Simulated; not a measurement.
Changing the deposition temperature T_d: thermal stress, cracking, delamination and buckling of a thin film; Griffith cracks and misfitting inclusions. Computed by a small Python program. Command: `OMP_NUM_THREADS=1 python calculate.py 3031755 3031756 out.jsonl filmcrack sweep`. One thread of a shared host (Intel(R) Xeon(R) Processor @ 2.30GHz), about 0.01 s of CPU time with the checks.

Isotropic linear elasticity; the substrate is much thicker than the film; stress is positive in tension.

Inputs (values chosen for the exercise, modelled on a GaN film on silicon): film Young's modulus E = 312 GPa; film Poisson ratio nu = 0.2; film expansion alpha_f = 5.38 1e-6/K; substrate expansion alpha_s = 3.3 1e-6/K; final temperature T = 300 K; intrinsic stress = 400 MPa; film thickness h = 0.059 micrometre; substrate Young's modulus E_s = 133 GPa; substrate Poisson ratio nu_s = 0.27; inclusion radius R = 0.089 micrometre.

Inclusion: sphere.

Method. Thermal strain = (alpha_f - alpha_s)(T_d - T); stress = E/(1 - nu) x strain + intrinsic stress; plane-strain modulus Ebar = E/(1 - nu^2); G0 = stress^2 h/(2 Ebar) is the energy freed per area when a long strip loses its stress across its width. Film material fills a sphere of radius R in the substrate, with the misfit e = thermal strain (it wants to shrink if e > 0). Radial stress at the wall s0 = e/[(1 - 2 nu)/E + (1 + nu_s)/(2 E_s)]; inside it is uniform and hydrostatic; outside s_rr = s0 (R/r)^3, s_tt = -s_rr/2. Keep-out radius: where |s_rr| falls to 10 MPa (R if it is lower at the wall).

One run for each value; columns: (1) deposition temperature T_d (K); (2) film stress (MPa); (3) G0 (J/m^2); (4) radial stress at the wall s0 (MPa); (5) keep-out radius (micrometre):
```
(1)    (2)     (3)    (4)     (5)
350    441  0.0176   15.5  0.1031
494    557  0.0282   60.2  0.1619
638    674  0.0413  105.0  0.1949
781    790  0.0567  149.4  0.2192
925    907  0.0747  194.1  0.2392
1070  1025  0.0953  239.1  0.2564
1210  1138  0.1176  282.6  0.2711
1360  1260  0.1441  329.2  0.2852
1500  1373  0.1712  372.7  0.2973
```

Over the rows, film stress (MPa) rises from 441 to 1370 (exponent d ln y / d ln x 0.68 between the first rows and 0.88 between the last); G0 (J/m^2) rises from 0.0176 to 0.171 (exponent d ln y / d ln x 1.4 between the first rows and 1.8 between the last); radial stress at the wall s0 (MPa) rises from 15.5 to 373 (exponent d ln y / d ln x 3.9 between the first rows and 1.3 between the last). The stress changes by 0.811 MPa per kelvin, E (alpha_f - alpha_s)/(1 - nu).

Caution (rows 1360, 1500): at a stress above 0.4 % of E a ductile film would yield, and the elastic value is then an upper bound; a brittle film in tension cracks instead.

Extremes, crossings and ranges named in words are read from the listed rows.
